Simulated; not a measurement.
From critical pressure p_c back to temperature T: silicon, its oxide and volatile SiO: active and passive oxidation, oxide removal in vacuum and hydrogen. Computed by a small Python program. Command: `OMP_NUM_THREADS=1 python calculate.py 3009856 3009857 out.jsonl sioeq inv`. One thread of a shared host (Intel(R) Xeon(R) Processor @ 2.30GHz), about 0.01 s of CPU time with the checks.

Ideal gases, pure solids, standard pressure 1e5 Pa; N_Si = 49.9 atoms/nm^3, N_ox = 22.1 SiO2/nm^3, masses SiO 44.085 u and O2 31.998 u.

Inputs (values chosen for the exercise, modelled on the Si-O-H system):
```
quantity,value,unit
dH of Si + SiO2 -> 2 SiO(g),697,kJ/mol
dS of Si + SiO2 -> 2 SiO(g),334,J/(mol K)
total pressure p,100000,Pa
oxidant fraction y,240,ppm
gas diffusivity of the oxidant at 273 K and 1e5 Pa,0.17,cm^2/s
diffusivity ratio D(SiO)/D(oxidant),0.69,-
boundary layer delta,0.56,cm
```

Ambient: O2 in an inert gas.

Constants: R = 8.314462618 J/(mol K); k_B = 1.380649e-23 J/K.

Method:
- At the Si/SiO2 contact p_eq(SiO) = 1e5 Pa x exp[-(dH - T dS)/(2 R T)].
- Wagner's model: across one boundary layer the oxidant flows in and SiO out, 2 Si + O2 -> 2 SiO, so p_SiO(surface) = 2 p_ox/ratio of diffusivities. Oxide forms when this reaches p_eq: p_c = (1/2) [D(SiO)/D(ox)] p_eq. D = D0 (T/273)^1.75 (1e5/p); etch rate when active = 2 D p_ox/(delta k_B T N_Si). The oxidant pressure at the surface is taken as zero.
- p_ox = y p.

Question. A run gave the result below. Find the temperature T, known to lie between 950 and 1500 K.

critical pressure p_c = 0.02067759 Pa

Answer.

Each step takes the trial c = (a f_b - b f_a)/(f_b - f_a), f being the result less the target and a, b, c the logarithms of the listed values; c replaces end b, the old b replaces a if the sign of f changed, and otherwise f_a is halved.

Scan of the range:
```
temperature T (K),critical pressure p_c (Pa)
950,1.25702e-06
1030,3.86913e-05
1110,7.26707e-04
1190,9.20121e-03
1290,1.41143e-01
1390,1.46167e+00
1500,1.33421e+01
```

False position (Illinois rule, in the logarithm of the input) inside the bracket:
```
step,end a,end b,trial,critical pressure p_c (Pa)
1,1190.00,1290.00,1198.38,0.0117714
2,1290.00,1198.38,1204.47,0.0140499
3,1290.00,1204.47,1212.69,0.0177867
4,1290.00,1212.69,1219.27,0.0214350
5,1212.69,1219.27,1217.91,0.0206223
6,1219.27,1217.91,1218.00,0.0206766
7,1219.27,1218.00,1218.00,0.0206785
8,1218.00,1218.00,1218.00,0.0206776
```

Critical pressure p_c rises at every point of a 13-point scan of the range (every second point is shown), so one value fits; it is bracketed by 1190 and 1290. Answer: temperature T = 1218 K.
